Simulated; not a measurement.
## Capacitances from the charging energies

Inverse problem. A double dot with total capacitances C1, C2 and mutual capacitance Cm has EC1 = q^2 C2/(C1 C2 - Cm^2), EC2 = q^2 C1/(C1 C2 - Cm^2), ECm = q^2 Cm/(C1 C2 - Cm^2). Find C1, C2 and Cm.

Constants: q = 1.602176634e-19 C. Results are converted to the units shown.

EC1, EC2 and ECm (meV): [21.105156, 19.112291, 4.3218749]

Solution. The capacitance matrix is q^2 times the inverse of the energy matrix.

C1 = 7.96 aF
C2 = 8.79 aF
Cm = 1.80 aF

Numbers from a small program (`OMP_NUM_THREADS=1 python calculate.py 2470007 2470008 out.jsonl`; about 0.01 s on one thread of a shared Intel Xeon 2.30GHz).
